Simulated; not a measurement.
Sublimation growth of silicon carbide: vapour species, transport through an inert gas, growth rate and heat balance: one step, computed by a small program.

One-dimensional transport from source to seed; both surfaces are in equilibrium with SiC and carbon. Silicon is in excess in the vapour, so the carbon flux sets the growth. Molar volume of SiC 12.47 cm^3/mol; masses 28.09, 68.18 and 52.11 g/mol for Si, Si2C and SiC2.

Problem. Vapour at seed and source. log10(p_i/Pa) = A_i - B_i/T. Si/C = (p_Si + 2 p_Si2C + p_SiC2)/(p_Si2C + 2 p_SiC2); the carbon carried is p_Si2C + 2 p_SiC2.

Inputs (values chosen for the exercise, of the order of those over SiC in contact with graphite):

| quantity | value | unit |
|---|---|---|
| A(Si) | 12.81 | - |
| B(Si) | 27510 | K |
| A(Si2C) | 14.88 | - |
| B(Si2C) | 34200 | K |
| A(SiC2) | 15.06 | - |
| B(SiC2) | 34100 | K |
| seed temperature T | 2570 | K |
| source less seed temperature | 37 | K |

Give: pressures at the seed; pressures at the source; Si/C in the vapour at the seed; total at the source; ratio of carbon carried, source over seed.

Solution.

pressures at the seed (Pa): Si 127.6, Si2C 37.4, SiC2 61.9

pressures at the source (Pa): Si 181.0, Si2C 57.7, SiC2 95.5

Si/C in the vapour at the seed = 1.640

total at the source = 334.2 Pa

ratio of carbon carried, source over seed = 1.543

Si is the main species at the seed.
